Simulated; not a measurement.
Inside a calculation. Method: Hueckel theory of the pi electrons, for the molecule O=Cc1ccc2ccccc2c1 (SMILES; centres numbered as the heavy atoms are written). Computed by a small Python program that keeps every step. Settings: charge = 0. Command: `OMP_NUM_THREADS=1 python calculate.py 31309 31310 out.jsonl` (the two numbers bound the seeds that draw the settings). One thread of a shared host (Intel(R) Xeon(R) Processor @ 2.60GHz), about 0.01 s of CPU time with the checks.

## The Hueckel matrix

Centres:
```
centre  z_r, pi electrons of the neutral centre       h
1O                                            1  1.0000
2C                                            1  0.0000
3C                                            1  0.0000
4C                                            1  0.0000
5C                                            1  0.0000
6C                                            1  0.0000
7C                                            1  0.0000
8C                                            1  0.0000
9C                                            1  0.0000
10C                                           1  0.0000
11C                                           1  0.0000
12C                                           1  0.0000
```

Bonds:
```
i    j       k
1    2  1.0000
2    3       1
3    4       1
4    5       1
5    6       1
6    7       1
7    8       1
8    9       1
9   10       1
10  11       1
11  12       1
12   3       1
11   6       1
```

H_rr = alpha + h_r beta, H_rs = k_rs beta for bonded centres.

Hueckel matrix in units of beta (H = alpha + beta A), lower triangle:
```
         1O      2C      3C      4C      5C      6C      7C      8C
1O   1.0000
2C   1.0000  0.0000
3C   0.0000  1.0000  0.0000
4C   0.0000  0.0000  1.0000  0.0000
5C   0.0000  0.0000  0.0000  1.0000  0.0000
6C   0.0000  0.0000  0.0000  0.0000  1.0000  0.0000
7C   0.0000  0.0000  0.0000  0.0000  0.0000  1.0000  0.0000
8C   0.0000  0.0000  0.0000  0.0000  0.0000  0.0000  1.0000  0.0000
9C   0.0000  0.0000  0.0000  0.0000  0.0000  0.0000  0.0000  1.0000
10C  0.0000  0.0000  0.0000  0.0000  0.0000  0.0000  0.0000  0.0000
11C  0.0000  0.0000  0.0000  0.0000  0.0000  1.0000  0.0000  0.0000
12C  0.0000  0.0000  1.0000  0.0000  0.0000  0.0000  0.0000  0.0000

         9C     10C     11C     12C
9C   0.0000
10C  1.0000  0.0000
11C  0.0000  1.0000  0.0000
12C  0.0000  0.0000  1.0000  0.0000
```

## Orbitals

pi electrons, sum of z_r less the charge = 12

Diagonalise; E = alpha + x beta with beta < 0, so the largest x are filled first; degenerate levels share their electrons. P = sum n_i c_ri c_si; each orbital has its largest coefficient positive (the first on a tie).

x values: 2.3540  1.9340  1.4805  1.2904  1.0000  0.6361  -0.3500  -0.7124  -1.1627  -1.3389  -1.7916  -2.3393

occupations: 2.0000  2.0000  2.0000  2.0000  2.0000  2.0000  0.0000  0.0000  0.0000  0.0000  0.0000  0.0000

coefficients:
```
        MO1      MO2      MO3      MO4      MO5      MO6      MO7      MO8
1O   0.1561   0.4935   0.5075   0.2366   0.3780  -0.1841  -0.4081   0.1715
2C   0.2114   0.4610   0.2439   0.0687   0.0000   0.0670   0.5509  -0.2937
3C   0.3415   0.3980  -0.1465  -0.1480  -0.3780   0.2267   0.2152   0.0377
4C   0.2675   0.1947  -0.3363   0.1503  -0.3780  -0.3076  -0.1558   0.4758
5C   0.2881  -0.0214  -0.3514   0.3419   0.0000  -0.4223  -0.1607  -0.3766
6C   0.4107  -0.2361  -0.1840   0.2909   0.3780   0.0389   0.2120  -0.2075
7C   0.2551  -0.2579   0.1168   0.4144   0.0000   0.4291   0.1371   0.4133
8C   0.1898  -0.2627   0.3569   0.2439  -0.3780   0.2340  -0.2600  -0.0869
9C   0.1916  -0.2501   0.4116  -0.0998  -0.3780  -0.2802  -0.0461  -0.3514
10C  0.2613  -0.2210   0.2525  -0.3726   0.0000  -0.4122   0.2761   0.3373
11C  0.4236  -0.1774  -0.0378  -0.3810   0.3780   0.0180  -0.0506   0.1111
12C  0.3250   0.1141  -0.1244  -0.4100   0.0000   0.3848  -0.4705  -0.2089

         MO9     MO10     MO11     MO12
1O   -0.1442  -0.0804   0.1280   0.0465
2C    0.3119   0.1880  -0.3573  -0.1552
3C   -0.2185  -0.1714   0.5121   0.3167
4C    0.1752  -0.2334  -0.3361  -0.2620
5C    0.0147   0.4838   0.0902   0.2961
6C   -0.1923  -0.4144   0.1746  -0.4307
7C   -0.2806   0.2676  -0.2923   0.2711
8C    0.5186   0.0561   0.3491  -0.2035
9C   -0.3224  -0.3428  -0.3331   0.2049
10C  -0.1437   0.4028   0.2477  -0.2758
11C   0.4895  -0.1965  -0.1107   0.4404
12C  -0.2331   0.2748  -0.2240  -0.3236
```

charge and bond-order matrix P, lower triangle:
```
          1O       2C       3C       4C       5C       6C       7C       8C
1O    1.5165
2C    0.7764   0.6518
3C   -0.0884   0.4500   1.0253
4C   -0.1669   0.1080   0.5379   0.9652
5C    0.0295  -0.0789  -0.0100   0.7447   1.0045
6C    0.1175  -0.0886  -0.2077   0.0292   0.5421   0.9745
7C   -0.0182   0.0415   0.0066  -0.1819  -0.0031   0.5629   1.0022
8C   -0.0942   0.0770   0.1356  -0.0257  -0.1611   0.0230   0.7186   0.9789
9C    0.0011   0.0000  -0.0006   0.1564   0.0004  -0.2415  -0.0003   0.6038
10C   0.0952  -0.0766  -0.1481   0.0255   0.0760  -0.0227  -0.3563   0.0209
11C   0.0176  -0.0528  -0.0056  -0.2285   0.0024   0.5110  -0.0016  -0.2361
12C  -0.2479   0.1771   0.6450  -0.0580  -0.3356   0.0503   0.0683  -0.0453

          9C     10C     11C     12C
9C    1.0001
10C   0.7240  0.9793
11C   0.0002  0.5498  1.0013
12C  -0.1688  0.0449  0.5705  0.9005
```

## Energy, charges, bond orders

E = sum n x; q_r = z_r - P_rr; bond order p = P_rs; free valence = sqrt(3) - sum of p over the bonds of the atom.

pi energy = 12 alpha + this times beta = 17.3899

pi charges: 1O -0.5165, 2C 0.3482, 3C -0.0253, 4C 0.0348, 5C -0.0045, 6C 0.0255, 7C -0.0022, 8C 0.0211, 9C -0.0001, 10C 0.0207, 11C -0.0013, 12C 0.0995

Bond orders and lengths from R = 1.517 - 0.180 p (angstrom, C-C alone):
```
bond        p       R
1-2    0.7764       -
2-3    0.4500  1.4360
3-4    0.5379  1.4202
4-5    0.7447  1.3830
5-6    0.5421  1.4194
6-7    0.5629  1.4157
7-8    0.7186  1.3877
8-9    0.6038  1.4083
9-10   0.7240  1.3867
10-11  0.5498  1.4180
11-12  0.5705  1.4143
12-3   0.6450  1.4009
11-6   0.5110  1.4250
```

free valence of the carbons: 2C 0.5057, 3C 0.0991, 4C 0.4494, 5C 0.4453, 6C 0.1161, 7C 0.4506, 8C 0.4096, 9C 0.4043, 10C 0.4583, 11C 0.1007, 12C 0.5165

gap between the highest filled and the next level = 0.9861 |beta|
